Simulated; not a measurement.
Dopants and charged point defects at anneal temperature: Fermi-level effect, clustering and pairing. Changing the total dopant density N. Computed by a small Python program. Command: `OMP_NUM_THREADS=1 python calculate.py 3018273 3018274 out.jsonl pairing sweep`. One thread of a shared host (Intel(R) Xeon(R) Processor @ 2.30GHz), about 0.03 s of CPU time with the checks.

Boltzmann statistics and full ionisation of active dopants. Energies are counted from the valence band; the defect (a vacancy or self-interstitial) has five charge states, with all degeneracy factors one.

Inputs (values chosen for the exercise, with bands modelled on GaAs): gap at 0 K E_g0 = 1.54 eV; Varshni alpha = 0.000556 eV/K; Varshni beta = 211 K; electron mass m_e = 0.0649 m_0; valleys M_c = 1; hole mass m_h = 0.53 m_0; anneal temperature T = 1030 K; formation enthalpy of the neutral defect H_f = 2.93 eV; formation entropy S_f = 7 k_B; site density N_s = 4e+22 cm^-3; intrinsic dopant diffusivity D_i = 2.4e-14 cm^2/s; anneal time t = 2000 s; dopant atoms per cluster k = 2; cluster binding energy E_b = 1.1 eV.

Dopant: donor. Second part: clustering of the dopant.

defect levels as fractions of E_g(T): (2+/+), (+/0), (0/-), (-/2-): [0.14, 0.086, 0.52, 0.88]

Constants: m_0 = 9.1093837015e-31 kg; k_B = 1.380649e-23 J/K; h = 6.62607015e-34 J s; k_B = 8.617333262e-05 eV/K.

Method:
- E_g = E_g0 - alpha T^2/(T + beta).
- N_c = 2 M_c (2 pi m_e k_B T/h^2)^(3/2) and N_v = 2 (2 pi m_h k_B T/h^2)^(3/2), masses in units of m_0.
- n_i = sqrt(N_c N_v) exp(-E_g/2 k_B T); E_i = E_g/2 + (k_B T/2) ln(N_v/N_c).
- n = A/2 + sqrt(A^2/4 + n_i^2) for an active density A.
- k ionised dopants and k carriers form one neutral cluster: C = N_s (A/N_s)^k (n/N_b)^k exp(E_b/k_B T), N_b the effective density of states of the majority band, and N = A + k C (60 bisections in ln A between ln N - 90 and ln N).
- chi = n/n_i (for acceptors n_i/p); E_F = E_i + k_B T ln chi; field enhancement h = 1 + A/sqrt(A^2 + 4 n_i^2).
- C_0 = N_s exp(S_f/k_B) exp(-H_f/k_B T). Ratios to the neutral state at E_F = E_i: r_+ = exp((E(+/0) - E_i)/k_B T), r_2+ = r_+ exp((E(2+/+) - E_i)/k_B T), r_- = exp((E_i - E(0/-))/k_B T), r_2- = r_- exp((E_i - E(-/2-))/k_B T); at other E_F state q scales as chi^(-q). The enhancement is sum r_q chi^(-q)/sum r_q. The charge on the defects is left out of neutrality.
- If every charge state of the defect carries the dopant equally well, D = D_i x enhancement x h x (active share A/N, a rough stand-in that overstates the dA/dN which immobile clusters call for), D_i being an input held fixed when T or H_f is moved; diffusion length 2 sqrt(D t).

One run for each value:
```
total dopant density N (cm^-3)  active density A (cm^-3)  enhancement over intrinsic   D/D_i  E_F (eV)  mean charge (e)
1.00e+17                                      9.9795e+16                  3.2747e+00   6.027    0.7818          -1.0781
3.00e+17                                      2.8783e+17                  1.0454e+01  19.826    0.8691          -1.2924
9.00e+17                                      6.2853e+17                  3.0578e+01  42.602    0.9376          -1.4919
3.00e+18                                      1.0321e+18                  6.5989e+01  45.364    0.9814          -1.6179
8.00e+18                                      1.3972e+18                  1.0880e+02  37.984    1.0083          -1.6877
2.00e+19                                      1.8005e+18                  1.6799e+02  30.236    1.0308          -1.7401
7.00e+19                                      2.4988e+18                  3.0001e+02  21.416    1.0598          -1.7986
2.00e+20                                      3.2651e+18                  4.8797e+02  15.931    1.0836          -1.8384
7.00e+20                                      4.4772e+18                  8.7736e+02  11.223    1.1116          -1.8770
2.00e+21                                      5.8261e+18                  1.4433e+03   8.408    1.1350          -1.9028
```

Over the rows, active density A (cm^-3) rises from 9.98e16 to 5.83e18 (exponent d ln y / d ln x 0.96 between the first rows and 0.25 between the last); enhancement over intrinsic rises from 3.27 to 1440 (exponent d ln y / d ln x 1.1 between the first rows and 0.47 between the last); D/D_i goes from 6.03 through a maximum among these rows, 45.4 at 3.00e18, to 8.41. Once clusters hold most of the dopant and A exceeds n_i, the exponent of A tends to 1/(2k) = 0.250; between the last rows it is 0.251.

Caution (rows 2.00e20, 7.00e20, 2.00e21): the carrier density exceeds the effective density of states, where Boltzmann statistics understate the shift of E_F and so the density of charged defects (gap narrowing, also left out, works the other way).

Extremes, crossings and ranges named in words are read from the listed rows.
